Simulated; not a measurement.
p-channel MOS with a buried SiGe layer: buried and surface channels: two steps of the calculation.

Gate, insulator, undoped silicon cap (tc), undoped SiGe layer (tw), n-type body with full ionisation. One permittivity for all semiconductor layers. u is the upward band bending at the top of the SiGe layer, where the buried holes p2 sit as a sheet; the surface holes p1 sit at the insulator. Each sheet is one two-dimensional band: p = D Vt ln(1 + exp(eta)), D = m m0 q/(pi hbar^2). E0 = Eg - Vt ln(Nc/Nd) is the height of the Fermi level above the valence edge in the neutral body. Cox = eps0 eox/tox.

Inputs (values chosen for the exercise); band and dielectric values close to those of silicon: temperature T = 200 K; band gap Eg = 1.12 eV; relative permittivity eps_r = 11.7; conduction-band density of states at T Nc = 1.53e19 cm^-3; relative permittivity of the gate insulator (close to silicon dioxide) eox = 3.9; insulator thickness tox = 1.1 nm; donor density of the body below the channel Nd = 1.5e18 cm^-3; flat-band voltage Vfb = 0.59 V; germanium fraction of the buried layer x = 0.45; valence-band offset per unit of x kv = 0.77 eV; silicon cap thickness tc = 2.1 nm; thickness of the SiGe layer tw = 11.6 nm; density-of-states mass of holes at the surface m1 = 0.57 m0; density-of-states mass of holes in the SiGe m2 = 0.32 m0; hole mobility at the surface u1 = 85 cm^2/(V s); hole mobility in the SiGe u2 = 350 cm^2/(V s); quantisation energy, taken equal in both channels Eq = 0.02 eV; gate voltage Vg = -0.77 V.

Constants: q = 1.602176634e-19 C, kB = 1.380649e-23 J/K, hbar = 1.054571817e-34 J s, m0 = 9.1093837015e-31 kg, Vt = kB T/q, eps0 = 8.8541878128e-14 F/cm where lengths are in cm. Results are converted to the units shown.

Question 1. New u. Depletion below the SiGe: u - Vt = q Nd W^2/(2 eps0 eps_r) + q Nd W tw/(eps0 eps_r); N_dep = Nd W; eta2 = (u + kv x - Eq - E0)/Vt; us = u + q (N_dep + p2) tc/(eps0 eps_r); eta1 = (us - Eq - E0)/Vt; Vg = Vfb - us - q (N_dep + p1 + p2)/Cox. Newton step u(new) = u - (Vg(u) - Vg)/s, s = dVg/du by central differences over 1e-6 V.

u at the start = 0.81 V

Find: W; N_dep; p2; us; p1; Vg(u); s; u after iteration 1.

Answer 1.

W = 17.00 nm
N_dep = 2.550e12 cm^-2
p2 = 7.641e12 cm^-2
us = 1.141 V
p1 = 1.013e13 cm^-2
Vg(u) = -1.588 V
s = -70.43
u after iteration 1 = 0.7984 V

Question 2. Hole sheets and mean mobility. Share p2/(p1 + p2); mean mobility (u1 p1 + u2 p2)/(p1 + p2); field in the cap q (N_dep + p2)/(eps0 eps_r).

converged u = 0.78362487 V

Give: p2; p1; share in the SiGe; mean mobility; field in the cap; drop across the cap.

Answer 2.

p2 = 4.400e12 cm^-2
p1 = 1.902e10 cm^-2
share in the SiGe = 99.57 %
mean mobility = 348.9 cm^2/(V s)
field in the cap = 1.066 MV/cm
drop across the cap = 0.2238 V

The drop across the cap is 0.646 of the offset kv x = 0.347 eV, so the surface is the shallower well for holes.

Range of the model: Fixed quantisation energies and sheet charges are rough: real levels rise with the field, and thin caps let the two channels merge.

Numbers from a small program (`OMP_NUM_THREADS=1 python calculate.py 2042034 2042035 out.jsonl`; about 0.03 s on one thread of a shared Intel Xeon 2.30GHz).
